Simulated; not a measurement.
# Band-to-band tunnelling and avalanche in a reverse-biased abrupt junction, step by step

A worked calculation. Computed by a small Python program that keeps every step. Command: `OMP_NUM_THREADS=1 python calculate.py 3010390 3010391 out.jsonl zener walk`. One thread of a shared host (Intel(R) Xeon(R) Processor @ 2.30GHz), about 0.01 s of CPU time with the checks. Intermediate numbers are printed to about 6 digits and carried at full precision; extremes and crossings named in words are read from the listed rows.

Direct Kane tunnelling in the local field (for indirect gaps the mass is an effective fit) and one ionisation coefficient for both carriers. N is the doping of the light side, or N_A N_D/(N_A + N_D) for the symmetric junction; the built-in voltage is taken as E_g/e.

Inputs (values chosen for the exercise, modelled on SiGe):
```
quantity                                               value    unit
band gap at 300 K, E_g                                 0.908      eV
gap narrowing with temperature, -dE_g/dT                0.32   meV/K
reduced tunnelling mass m_r                             0.14     m_0
permittivity eps                                        13.5       -
ionisation prefactor a                               2.8e+06    1/cm
ionisation field at 300 K, b                        1.57e+06    V/cm
relative rise of b with temperature                      4.4  1e-4/K
effective doping N                                   1.2e+17  1/cm^3
reverse bias V_R                                        0.83       V
current density that defines tunnel breakdown, J_0       0.1  A/cm^2
temperature T                                            300       K
```

Junction: one-sided.

Constants: eps_0 = 8.8541878128e-12 F/m; e = 1.602176634e-19 C; m_0 = 9.1093837015e-31 kg; hbar = 1.054571817e-34 J s.

## Junction at the given bias

E_g(T) = E_g - (T - 300 K)(-dE_g/dT); b(T) = b [1 + (rise)(T - 300 K)]; w = sqrt(2 eps eps_0 (V_R + E_g/e)/(e N)); F_m = 2 (V_R + E_g/e)/w; the field falls linearly from F_m to 0 across w.

E_g(T) = 0.908 eV

depletion width w = 147.006 nm

peak field F_m = 0.236453 MV/cm

shortest tunnelling distance E_g/(e F_m) = 38.4009 nm

## Kane coefficients and peak generation rate

Kane: G(F) = A F^2 exp(-B/F), A = e^2 sqrt(m_r)/(18 pi hbar^2 sqrt(E_g)), B = pi sqrt(m_r) E_g^(3/2)/(2 e hbar), SI units; J = e int G dx x V_R/(V_R + E_g/e), the last factor making J vanish at zero bias; int G dx = (w/F_m) int_0^F_m G dF by 64 Gauss-Legendre points.

A = 3.82170e+20 1/(cm s V^2)

B = 18.4220 MV/cm

B/F_m = 77.9097

G(F_m) = 0.00311872 1/(cm^3 s)

Caution: V_R is below E_g/e, so the field drops by more than a quarter along the tunnelling path and the local Kane formula overestimates the current.

## Tunnel current and multiplication

Avalanche: I = (w/F_m) int_0^F_m a exp(-b/F) dF by 64 Gauss-Legendre points, M = 1/(1 - I), breakdown at I = 1.

tunnel current density = 4.28516e-29 A/cm^2

ionisation integral I = 0.00637383

The estimate e G(F_m) w (F_m/B) V_R/(V_R + E_g/e), which keeps only the region near the peak, gives 4.50e-29 A/cm^2.

## Which breakdown comes first?

V_Z solves J = J_0 and V_A solves I = 1; the lower one is the breakdown voltage; temperature coefficients by a central difference of +/- 10 K.

tunnel breakdown V_Z = 23.5636 V

avalanche breakdown V_A = 7.71943 V

breakdown voltage = 7.71943 V

dV_Z/dT = -22.7047 mV/K

dV_A/dT = 6.28201 mV/K

Avalanche comes first, at 8.5 E_g/e. V_Z falls on heating because the gap shrinks, and V_A rises because carriers lose more energy to phonons.

## Against the doping

The formulas are those given above.

Breakdown:
```
N (1/cm^3)      V_Z (V)  V_A (V)  F_m at breakdown (MV/cm)       first
2.40e+15    9.04889e+02  114.839                   0.27289   avalanche
6.00e+15    3.86323e+02   58.865                   0.31007   avalanche
1.40e+16    1.75902e+02   32.338                   0.35323   avalanche
3.60e+16    7.30608e+01   16.964                   0.41530   avalanche
7.20e+16    3.81891e+01   10.730                   0.47394   avalanche
1.20e+17    2.35636e+01    7.719                   0.52682   avalanche
2.40e+17    1.20831e+01    4.994                   0.61622   avalanche
6.00e+17    4.75765e+00    2.869                   0.77948   avalanche
1.40e+18    1.76460e+00    1.771                   1.00152  tunnelling
```

The mechanism changes between 6.00e17 and 1.40e18 per cm^3. Across the table V_Z + E_g/e scales as N^-0.91 and V_A as N^-0.66: tunnelling needs a nearly fixed field, while avalanche in a thinner layer needs a higher one. Rows with V_A below about 5 E_g/e understate it, since the local law ignores the distance a carrier needs to reach the ionisation energy.

Checks made by the program: field integral against adaptive quadrature in x (relative difference 9e-10).
